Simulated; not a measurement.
Carrier lifetime from Shockley-Read-Hall, radiative, Auger and surface recombination. From one set of inputs to another, one input at a time. Computed by a small Python program. Command: `OMP_NUM_THREADS=1 python calculate.py 3003331 3003332 out.jsonl lifetime ladder`. One thread of a shared host (Intel(R) Xeon(R) Processor @ 2.30GHz), about 0.03 s of CPU time with the checks.

Energies are counted from the top of the valence band. Boltzmann statistics, full ionisation, and equal excess densities of electrons and holes.

The inputs printed are set A. Inputs not listed in the table keep their values of set A, so the rows need not describe a real material.

Inputs (values chosen for the exercise, with bands modelled on GaP): gap E_g = 2.3 eV; electron mass m_e = 0.51 m_0; valleys M_c = 3; hole mass m_h = 0.784 m_0; temperature T = 350 K; doping N = 2e+18 cm^-3; trap level E_t = 0.973 eV; trap density N_t = 2.6e+11 cm^-3; electron cross-section sigma_n = 4.2e-16 cm^2; hole cross-section sigma_p = 1.4e-17 cm^2; radiative coefficient B = 3.6e-15 cm^3/s; Auger coefficient C_n = 2e-31 cm^6/s; Auger coefficient C_p = 4.8e-31 cm^6/s; excess density dn = 1.2e+12 cm^-3; generation rate G = 3e+19 cm^-3 s^-1; diffusion coefficient D = 44 cm^2/s; surface velocity S = 3 cm/s; thickness W = 65 micrometre.

Doping: n-type. Surface term: two equal surfaces.

Constants: m_0 = 9.1093837015e-31 kg; k_B = 1.380649e-23 J/K; h = 6.62607015e-34 J s; k_B = 8.617333262e-05 eV/K.

Method:
- N_c = 2 M_c (2 pi m_e k_B T/h^2)^(3/2) and N_v = 2 (2 pi m_h k_B T/h^2)^(3/2), masses in units of m_0.
- n_i = sqrt(N_c N_v) exp(-E_g/2 k_B T); majority density N/2 + sqrt(N^2/4 + n_i^2), minority density n_i^2 over it.
- v = sqrt(3 k_B T/m) with m_e or m_h; tau_n0 = 1/(sigma_n v_n N_t), tau_p0 = 1/(sigma_p v_p N_t); n1 = N_c exp(-(E_g - E_t)/k_B T), p1 = N_v exp(-E_t/k_B T).
- The slowest diffusion mode has x tan x = S W/(2 D) with 0 < x < pi/2 (bisection), and tau_s = W^2/(4 x^2 D). The common approximation is W/(2 S) + W^2/(pi^2 D).
- With n = n_0 + dn, p = p_0 + dn and U/dn = 1/tau: (n p - n_i^2)/dn = n_0 + p_0 + dn = s; 1/tau_SRH = s/[tau_p0 (n + n1) + tau_n0 (p + p1)]; 1/tau_rad = B s; 1/tau_Aug = (C_n n + C_p p) s; the rates add, with 1/tau_s.
- Radiative efficiency = tau_eff/tau_rad; effective diffusion length = sqrt(D tau_eff).
- dn solves dn/tau_eff(dn) = G (60 bisections in ln dn between 1e-2 and 1e22 cm^-3); the splitting of the quasi-Fermi levels is k_B T ln(n p/n_i^2).

Each row keeps all changes above it; columns: (1) input moved; (2) from; (3) to; (4) radiative efficiency at dn; (5) steady excess density (cm^-3); (6) effective diffusion length at dn (micrometre):
```
(1)                                    (2)      (3)        (4)         (5)     (6)
set A                                    -        -  0.0089089  3.7118e+13  73.786
hole cross-section sigma_p (cm^2)  1.4e-17  2.1e-15  0.0088246  3.6766e+13  73.436
excess density dn (cm^-3)          1.2e+12  1.8e+16  0.0085711  3.6766e+13  72.050
diffusion coefficient D (cm^2/s)        44       31  0.0085711  3.6766e+13  60.476
generation rate G (cm^-3 s^-1)       3e+19  1.1e+21  0.0085711  1.3443e+15  60.476
trap level E_t (eV)                  0.973    0.235  0.0085724  1.3446e+15  60.481
thickness W (micrometre)                65      6.1  0.0084831  1.3301e+15  60.165
surface velocity S (cm/s)                3       13  0.0081704  1.2795e+15  59.046
```

Radiative efficiency at dn goes from 0.00891 to 0.00817, a factor 0.917 in all. The largest single move comes from surface velocity S (a factor 0.963). Steady excess density goes from 3.71e13 to 1.28e15, a factor 34.5 in all. The largest single move comes from generation rate G (a factor 36.6). Effective diffusion length at dn goes from 73.8 to 59.0, a factor 0.800 in all. The largest single move comes from diffusion coefficient D (a factor 0.839). The single moves hold for this order of the switches; the total does not depend on the order.

Extremes, crossings and ranges named in words are read from the listed rows.
